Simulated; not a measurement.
# From one set of inputs to another, one input at a time

Model: photoconductance decay in a wafer: bulk and surface recombination modes, and iron detection by pair splitting. Computed by a small Python program. Command: `OMP_NUM_THREADS=1 python calculate.py 3111671 3111672 out.jsonl pcd ladder`. One thread of a shared host (Intel(R) Xeon(R) Processor @ 2.30GHz), about 0.03 s of CPU time with the checks.

Both faces of the wafer have the same S; injection is low and all coefficients are constant. x runs from -W/2 to W/2.

The inputs printed are set A. Inputs not listed in the table keep their values of set A, so the rows need not describe a real material.

Inputs (values chosen for the exercise, modelled on p-type silicon): thickness W = 200 micrometre; diffusivity D = 29.9 cm^2/s; bulk lifetime tau_b without iron = 620 microsecond; surface recombination velocity S = 570 cm/s; iron density [Fe] = 1e+10 1/cm^3; electron cross section of Fe_i = 4.3e-15 cm^2; effective electron cross section of FeB = 2.1e-16 cm^2; thermal velocity v_th = 1.1e+07 cm/s.

Method:
- Even modes cos(a x) obey b tan b = S W/(2 D) with b = a W/2, odd modes sin(a x) obey -b cot b = S W/(2 D); each decays at the rate 1/tau_b + D a^2.
- tau_eff is the decay time of the first mode. The surface time is 1/(D a^2) of that mode; shortcuts for it are W/(2 S), W^2/(pi^2 D) and their sum, whose error is sum/surface time - 1.
- Low-injection rates add: 1/tau = 1/tau_eff + v_th sigma [Fe], with sigma of FeB before and of Fe_i after the pairs are split; [Fe] = C (1/tau_after - 1/tau_before), C = 1/(v_th (sigma_i - sigma_FeB)); a 1 % change needs about [Fe] = 0.01 C/tau_eff. The value for FeB is an effective one that includes re-emission from its level.

Each row keeps all changes above it:
```
input moved                                        from       to  tau_eff (microsecond)  surface time (microsecond)  lifetime after splitting (microsecond)
set A                                                 -        -                   18.1                        18.7                                    18.0
diffusivity D (cm^2/s)                             29.9     32.6                   18.0                        18.6                                    17.9
effective electron cross section of FeB (cm^2)  2.1e-16  4.9e-16                   18.0                        18.6                                    17.9
bulk lifetime tau_b without iron (microsecond)      620      370                   17.7                        18.6                                    17.5
surface recombination velocity S (cm/s)             570       44                  141.2                       228.3                                   132.3
thickness W (micrometre)                            200      150                  117.0                       171.0                                   110.8
electron cross section of Fe_i (cm^2)           4.3e-15  4.2e-15                  117.0                       171.0                                   111.0
iron density [Fe] (1/cm^3)                        1e+10  1.2e+10                  117.0                       171.0                                   109.8
```

Where does the difference come from?

tau_eff goes from 18.1 to 117, a factor 6.45 in all. The largest single move comes from surface recombination velocity S (a factor 7.98). Surface time goes from 18.7 to 171, a factor 9.16 in all. The largest single move comes from surface recombination velocity S (a factor 12.3), and thickness W works against it (a factor 0.749). Lifetime after splitting goes from 18.0 to 110, a factor 6.11 in all. The largest single move comes from surface recombination velocity S (a factor 7.54). The single moves hold for this order of the switches; the total does not depend on the order.

Extremes, crossings and ranges named in words are read from the listed rows.
